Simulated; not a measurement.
Diffusion-limited precipitation (Ham) of oxygen in silicon, with curvature and internal gettering: one step, computed by a small program.

N equal spheres grow from a supersaturated solution; each draws the steady flux of an isolated sphere, and the matrix concentration C falls as they grow.

Problem. Solubility, diffusivity and critical radius. C* and D are prefactor x exp(-energy/(k_B T)); S = C0/C*; capillary length l = 2 gamma/(C_p k_B T); critical radius r_c = l/ln S (strain ignored). Temperatures in kelvin are T(C) + 273.15.

Inputs (values chosen for the exercise, modelled on interstitial oxygen and iron in Czochralski silicon):
```
quantity                                 value    unit
oxygen concentration C0                7.5e+17  1/cm^3
solubility prefactor                     1e+23  1/cm^3
solubility energy                         1.51      eV
diffusion prefactor                       0.12  cm^2/s
diffusion energy                          2.55      eV
oxygen density in the precipitate C_p  4.6e+22  1/cm^3
interface energy gamma                    0.58   J/m^2
temperature T                              925       C
```

Constants: k_B = 8.617333262e-05 eV/K; k_B = 1.380649e-23 J/K.

Give: solubility C*; diffusivity D; supersaturation S; capillary length l; critical radius r_c.

Solution.

solubility C* = 4.451e+16 1/cm^3

diffusivity D = 2.255e-12 cm^2/s

supersaturation S = 16.85

capillary length l = 1.524 nm

critical radius r_c = 0.5398 nm

Time and hardware: the run behind this took 0.02 s of wall time on one thread of Intel Xeon at 2.3 GHz. The host was shared with other jobs, which can slow a run.
